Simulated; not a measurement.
# p-channel MOS with a buried SiGe layer: buried and surface channels, step by step

Numbers from a small program (`OMP_NUM_THREADS=1 python calculate.py 2042175 2042176 out.jsonl`; about 0.02 s on one thread of a shared Intel Xeon 2.30GHz). Printed values are rounded.

Gate, insulator, undoped silicon cap (tc), undoped SiGe layer (tw), n-type body with full ionisation. One permittivity for all semiconductor layers. u is the upward band bending at the top of the SiGe layer, where the buried holes p2 sit as a sheet; the surface holes p1 sit at the insulator. Each sheet is one two-dimensional band: p = D Vt ln(1 + exp(eta)), D = m m0 q/(pi hbar^2). E0 = Eg - Vt ln(Nc/Nd) is the height of the Fermi level above the valence edge in the neutral body. Cox = eps0 eox/tox.

Values chosen for this exercise; band and dielectric values close to those of silicon: temperature T = 250 K; band gap Eg = 1.12 eV; relative permittivity eps_r = 11.9; conduction-band density of states at T Nc = 2.11e19 cm^-3; relative permittivity of the gate insulator (close to silicon dioxide) eox = 3.9; insulator thickness tox = 2.2 nm; donor density of the body below the channel Nd = 7.5e16 cm^-3; flat-band voltage Vfb = 0.78 V; germanium fraction of the buried layer x = 0.47; valence-band offset per unit of x kv = 0.72 eV; silicon cap thickness tc = 5.3 nm; thickness of the SiGe layer tw = 10.7 nm; density-of-states mass of holes at the surface m1 = 0.53 m0; density-of-states mass of holes in the SiGe m2 = 0.37 m0; hole mobility at the surface u1 = 110 cm^2/(V s); hole mobility in the SiGe u2 = 140 cm^2/(V s); quantisation energy, taken equal in both channels Eq = 0.05 eV; gate voltage Vg = -0.81 V.

Constants: q = 1.602176634e-19 C, kB = 1.380649e-23 J/K, hbar = 1.054571817e-34 J s, m0 = 9.1093837015e-31 kg, Vt = kB T/q, eps0 = 8.8541878128e-14 F/cm where lengths are in cm. Results are converted to the units shown.

Range of the model: Fixed quantisation energies and sheet charges are rough: real levels rise with the field, and thin caps let the two channels merge.

## Starting value

u = 0.7 V.

u at the start = 0.7 V

## Iteration 1: new u

Depletion below the SiGe: u - Vt = q Nd W^2/(2 eps0 eps_r) + q Nd W tw/(eps0 eps_r); N_dep = Nd W; eta2 = (u + kv x - Eq - E0)/Vt; us = u + q (N_dep + p2) tc/(eps0 eps_r); eta1 = (us - Eq - E0)/Vt; Vg = Vfb - us - q (N_dep + p1 + p2)/Cox. Newton step u(new) = u - (Vg(u) - Vg)/s, s = dVg/du by central differences over 1e-6 V.

W = 98.90178 nm
N_dep = 7.417633e11 cm^-2
p2 = 1.617806e12 cm^-2
us = 0.8901618 V
p1 = 3.063925e9 cm^-2
Vg(u) = -0.3513278 V
s = -12.05946
u after iteration 1 = 0.7380342 V

## Iteration 2: new u

As before.

W = 101.9035 nm
N_dep = 7.642764e11 cm^-2
p2 = 5.121753e12 cm^-2
us = 1.212400 V
p1 = 3.628814e13 cm^-2
Vg(u) = -4.737332 V
s = -267.8612
u after iteration 2 = 0.7233724 V

## Course of the iteration

Stop when the step is below 1e-10 V, or after 40 iterations.

Course of the iteration:
```
iteration	u before the step (V)	step (V)
1	0.7	0.0380
2	0.7380342	-0.0147
3	0.7233724	-2.94e-3
4	0.7204325	-9.98e-4
5	0.7194346	-1.27e-4
6	0.7193072	-1.90e-6
7	0.7193053	-4.14e-10
8	0.7193053	< 1e-14
```

Converged in 8 iterations.

## Hole sheets and mean mobility

converged u = 0.7193053 V

Depletion below the SiGe: u - Vt = q Nd W^2/(2 eps0 eps_r) + q Nd W tw/(eps0 eps_r); N_dep = Nd W; eta2 = (u + kv x - Eq - E0)/Vt; us = u + q (N_dep + p2) tc/(eps0 eps_r); eta1 = (us - Eq - E0)/Vt; Vg = Vfb - us - q (N_dep + p1 + p2)/Cox. Share p2/(p1 + p2); mean mobility (u1 p1 + u2 p2)/(p1 + p2); field in the cap q (N_dep + p2)/(eps0 eps_r).

p2 = 3.094300e12 cm^-2
p1 = 1.644593e12 cm^-2
share in the SiGe = 65.29583 %
mean mobility = 129.5888 cm^2/(V s)
field in the cap = 0.5850605 MV/cm
drop across the cap = 0.3100821 V

The drop across the cap is 0.916 of the offset kv x = 0.338 eV, so the surface is the shallower well for holes.
